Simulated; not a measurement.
Sublimation growth of silicon carbide: vapour species, transport through an inert gas, growth rate and heat balance: one step, computed by a small program. Command: `OMP_NUM_THREADS=1 python calculate.py 3121057 3121058 out.jsonl pvt walk`. One thread of a shared host (Intel(R) Xeon(R) Processor @ 2.30GHz), about 0.01 s of CPU time with the checks.

One-dimensional transport from source to seed; both surfaces are in equilibrium with SiC and carbon. Silicon is in excess in the vapour, so the carbon flux sets the growth. Molar volume of SiC 12.47 cm^3/mol; masses 28.09, 68.18 and 52.11 g/mol for Si, Si2C and SiC2.

Question. Vapour at seed and source. log10(p_i/Pa) = A_i - B_i/T. Si/C = (p_Si + 2 p_Si2C + p_SiC2)/(p_Si2C + 2 p_SiC2); the carbon carried is p_Si2C + 2 p_SiC2.

Inputs (values chosen for the exercise, of the order of those over SiC in contact with graphite):
```
quantity,value,unit
A(Si),12.79,-
B(Si),27530,K
A(Si2C),14.91,-
B(Si2C),34120,K
A(SiC2),15.15,-
B(SiC2),34090,K
seed temperature T,2280,K
source less seed temperature,100,K
```

Give: pressures at the seed; pressures at the source; Si/C in the vapour at the seed; total at the source; ratio of carbon carried, source over seed.

Answer.

pressures at the seed (Pa): Si 5.1932, Si2C 0.8812, SiC2 1.5785

pressures at the source (Pa): Si 16.702, Si2C 3.749, SiC2 6.706

Si/C in the vapour at the seed = 2.1133

total at the source = 27.157 Pa

ratio of carbon carried, source over seed = 4.2496

Si is the main species at the seed.
